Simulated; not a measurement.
Transient enhanced diffusion after implantation: plus-n interstitials, dissolving clusters and loss to the surface. Changing the depth of the damage R_p. Computed by a small Python program. Command: `OMP_NUM_THREADS=1 python calculate.py 3019686 3019687 out.jsonl ted sweep`. One thread of a shared host (Intel(R) Xeon(R) Processor @ 2.30GHz), about 0.01 s of CPU time with the checks.

The implant leaves n Q interstitials in clusters at depth R_p. While clusters last they hold the free interstitials at a supersaturation S = C_I/C_I*; interstitials drain to the surface, and the part f_I of the dopant diffusion that uses interstitials speeds up in proportion to S.

Inputs (values chosen for the exercise, modelled on phosphorus in silicon):

| quantity | value | unit |
|---|---|---|
| dopant prefactor D0 | 5.03 | cm^2/s |
| dopant activation energy E | 3.69 | eV |
| interstitial share f_I of the diffusion | 1 | - |
| prefactor of D_I C_I* | 1.5e+26 | 1/(cm s) |
| activation energy of D_I C_I* | 4.92 | eV |
| prefactor S0 of the supersaturation | 0.00013 | - |
| energy E_S of the supersaturation | 1.57 | eV |
| implant dose Q | 1.1e+13 | 1/cm^2 |
| interstitials kept per ion n | 2 | - |
| surface recombination length L_s | 12 | nm |
| starting width of the dopant profile sigma_0 | 17 | nm |
| anneal (peak) temperature T | 700 | C |
| hold time t | 240 | s |

Anneal: isothermal.

Constants: k_B = 8.617333262e-05 eV/K.

Method:
- D* = D0 exp(-E/(k_B T)); D_I C_I* = P0 exp(-E_I/(k_B T)); S = 1 + S0 exp(E_S/(k_B T)); flux to the surface J = D_I C_I* (S - 1)/(R_p + L_s); D/D* = f_I S + (1 - f_I)/S, taking vacancies as depleted to 1/S. 1 nm = 1e-7 cm.
- Temperatures in kelvin are T(C) + 273.15.
- The clusters last tau = n Q/J. If they dissolve fully at this T, the extra budget is (D/D* - 1) D* tau.
- Isothermal: T is constant for the time t. Integrate dN/dt = -J while N > 0 from N = n Q, and d(Dt)/dt = D* (D/D*) while N > 0, D* afterwards; sigma^2 = sigma_0^2 + 2 (Dt).

One run for each value:

| depth of the damage R_p (nm) | duration tau (s) | extra budget if complete (cm^2) | final width sigma (nm) |
|---|---|---|---|
| 2.0 | 353 | 2.421e-12 | 24.87 |
| 4.1 | 406 | 2.784e-12 | 24.87 |
| 8.4 | 514 | 3.528e-12 | 24.87 |
| 17.0 | 731 | 5.015e-12 | 24.87 |
| 35.0 | 1185 | 8.128e-12 | 24.87 |
| 72.0 | 2117 | 1.453e-11 | 24.87 |
| 150.0 | 4083 | 2.801e-11 | 24.87 |
| 300.0 | 7864 | 5.395e-11 | 24.87 |

Over the rows, duration tau (s) rises from 353 to 7860 (exponent d ln y / d ln x 0.19 between the first rows and 0.95 between the last); extra budget if complete (cm^2) rises from 2.42e-12 to 5.40e-11 (exponent d ln y / d ln x 0.19 between the first rows and 0.95 between the last); final width sigma (nm) does not change. Both scale with R_p + L_s, so well below L_s = 12 nm a shallower implant gains little.

Caution (all rows): a constant S is a simplification: real clusters ripen, so S falls during the anneal; extrinsic diffusion, dopant clustering and the effect of the surface on the dopant profile are ignored.

Extremes, crossings and ranges named in words are read from the listed rows.
